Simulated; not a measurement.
Diffusion-limited precipitation (Ham) of oxygen in silicon, with curvature and internal gettering. Inputs raised by 5 %, one at a time. Computed by a small Python program. Command: `OMP_NUM_THREADS=1 python calculate.py 3025364 3025365 out.jsonl oxyprecip sens`. One thread of a shared host (Intel(R) Xeon(R) Processor @ 2.30GHz), about 0.02 s of CPU time with the checks.

N equal spheres grow from a supersaturated solution; each draws the steady flux of an isolated sphere, and the matrix concentration C falls as they grow.

Inputs (values chosen for the exercise, modelled on interstitial oxygen and iron in Czochralski silicon):
```
quantity                                 value    unit
oxygen concentration C0                8.8e+17  1/cm^3
solubility prefactor                   1.1e+23  1/cm^3
solubility energy                         1.52      eV
diffusion prefactor                       0.12  cm^2/s
diffusion energy                          2.55      eV
oxygen density in the precipitate C_p  4.6e+22  1/cm^3
interface energy gamma                    0.38   J/m^2
precipitate density N                  7.8e+10  1/cm^3
starting radius r0                         2.8      nm
temperature T                              925       C
time t                                     1.4       h
metal diffusion prefactor              0.00097  cm^2/s
metal diffusion energy                   0.689      eV
gettering temperature T_g                  600       C
```

Constants: k_B = 8.617333262e-05 eV/K; k_B = 1.380649e-23 J/K.

Method:
- C* and D are prefactor x exp(-energy/(k_B T)); S = C0/C*; capillary length l = 2 gamma/(C_p k_B T); critical radius r_c = l/ln S (strain ignored).
- Temperatures in kelvin are T(C) + 273.15.
- Final radius without curvature: r_f = (r0^3 + 3 (C0 - C*)/(4 pi N C_p))^(1/3); time constant tau = 1/(4 pi N D r_f). Early law: r^2 = r0^2 + 2 D t (C0 - C*)/C_p.
- dr/dt = D (C - C* exp(l/r))/(C_p r), C = C0 - (4 pi/3) N C_p (r^3 - r0^3), integrated adaptively (tolerance 1e-10); oxygen precipitated = C0 - C, its share of the excess = (C0 - C)/(C0 - C*).
- The precipitates act as perfect sinks: tau_g = 1/(4 pi N r D_m) with r after the time t, D_m = prefactor x exp(-energy/(k_B T_g)); mean spacing N^(-1/3).

Runs:
```
input moved                          from         to  radius r (nm)  oxygen precipitated (1/cm^3)  time constant tau (h)  gettering time tau_g (s)
base run                                -          -          6.966                     4.750e+15                   32.9                     14.32
oxygen concentration C0 (1/cm^3)  8.8e+17   9.24e+17          7.120                     5.095e+15                   32.4                     14.01
diffusion energy (eV)                2.55     2.6775          4.432                     9.780e+14                  113.2                     22.50
interface energy gamma (J/m^2)       0.38      0.399          6.964                     4.745e+15                   32.9                     14.32
precipitate density N (1/cm^3)    7.8e+10   8.19e+10          6.965                     4.986e+15                   31.9                     13.64
time t (h)                            1.4       1.47          7.110                     5.073e+15                   32.9                     14.03
solubility prefactor (1/cm^3)     1.1e+23  1.155e+23          6.956                     4.728e+15                   33.0                     14.34
```

Exponents ln(y'/y) / ln(x'/x):
```
input                    radius r  oxygen precipitated  time constant tau  gettering time tau_g
oxygen concentration C0     0.449                1.439             -0.350                -0.449
diffusion energy           -9.269              -32.389             25.310                 9.269
interface energy gamma     -0.006               -0.019              0.000                 0.006
precipitate density N      -0.001                0.997             -0.667                -0.999
time t                      0.421                1.348              0.000                -0.421
solubility prefactor       -0.029               -0.092              0.018                 0.029
```

To which inputs is each result most sensitive?

Among the inputs moved here: radius r answers most in size to diffusion energy (exponent -9.269), next to oxygen concentration C0 (+0.449). Its exponent -0.001 in precipitate density N: particles grow independently. Oxygen precipitated answers most in size to diffusion energy (exponent -32.389), next to oxygen concentration C0 (+1.439). Its exponent +0.997 in precipitate density N: particles grow independently. Time constant tau answers most in size to diffusion energy (exponent +25.310), next to precipitate density N (-0.667); its exponent is below 0.0005 for interface energy gamma, time t. Its exponent -0.667 in precipitate density N: tau goes as 1/(N r_f), with r_f as N^(-1/3). Gettering time tau_g answers most in size to diffusion energy (exponent +9.269), next to precipitate density N (-0.999). Its exponent -0.999 in precipitate density N: more sinks of the same size.

Caution (all rows): one size class, no nucleation, no strain and no self-interstitials: real distributions coarsen, and the sinks work only while the metal is supersaturated.
